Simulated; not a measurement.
Leg parameters from the data-sheet maxima.

Question. A cooler leg with hot side Th reaches dT,max = Z Tc^2/2, Tc = Th - dT,max, Z = S^2/(R K), at the current S Tc/R and the voltage S Th. Find S, R, Z and K.

Values chosen for this exercise: hot-side temperature Th = 350 K.

dT,max = 152.72607 K
current at dT,max = 6.2141289 A
voltage at dT,max = 88.2 mV

Solution. S = V/Th, R = S Tc/I, Z = 2 dT,max/Tc^2 and K = S^2/(R Z).

S = 252.0 uV/K
R = 8.000 mohm
Z = 7.849 x 1e-3 1/K
K = 1.011 mW/K

A small program, `OMP_NUM_THREADS=1 python calculate.py 2800020 2800021 out.jsonl`; Intel Xeon 2.30GHz, shared host, one thread, about 0.01 s.

Run time: the run behind this took under 0.01 s on one thread of Intel Xeon at 2.3 GHz. The machine was shared with other jobs, which can slow a run.
